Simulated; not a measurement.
Sublimation growth of silicon carbide: vapour species, transport through an inert gas, growth rate and heat balance: one step, computed by a small program.

One-dimensional transport from source to seed; both surfaces are in equilibrium with SiC and carbon. Silicon is in excess in the vapour, so the carbon flux sets the growth. Molar volume of SiC 12.47 cm^3/mol; masses 28.09, 68.18 and 52.11 g/mol for Si, Si2C and SiC2.

Task: Transport and growth rate. log10(p_i/Pa) = A_i - B_i/T. D = D0 (T_m/273)^n (1e5/p) at the mean temperature T_m. Flux of species i: J_i = (p_source - p_seed)/(R_d + R_i), R_d = k_B T_m L/D, R_i = 2 sqrt(2 pi m_i k_B T_m)/alpha for the two surfaces. Growth rate = (J_Si2C + 2 J_SiC2) V_m/N_A. Excess silicon = (J_Si + 2 J_Si2C + J_SiC2)/(J_Si2C + 2 J_SiC2) - 1.

Inputs (values chosen for the exercise, of the order of those over SiC in contact with graphite):
```
quantity,value,unit
A(Si),12.82,-
B(Si),27490,K
A(Si2C),14.94,-
B(Si2C),34210,K
A(SiC2),15.08,-
B(SiC2),34020,K
seed temperature T,2510,K
source less seed temperature,70,K
gap L,2.3,cm
inert gas pressure p,2200,Pa
diffusivity at 273 K and 1e5 Pa,0.12,cm^2/s
temperature exponent of D,1.72,-
sticking coefficient alpha,0.78,-
boule length,0.84,cm
```

Constants: k_B = 1.380649e-23 J/K; u = 1.6605390666e-27 kg; N_A = 6.02214076e+23 1/mol.

Give: D; R_d/R_i for SiC2; fluxes; growth rate; excess silicon per SiC grown; time for the boule at this rate.

Result:

D = 253.7 cm^2/s

R_d/R_i for SiC2 = 89.88

fluxes (1/(cm^2 s)): Si 2.256e+17, Si2C 8.511e+16, SiC2 1.389e+17

growth rate = 0.2706 mm/h

excess silicon per SiC grown = 0.4733

time for the boule at this rate = 31.05 h

Diffusion through the gas limits the rate. These fluxes carry 0.47 silicon atoms per SiC beyond what growth needs; they must escape or react with the walls, and the source is left rich in carbon.
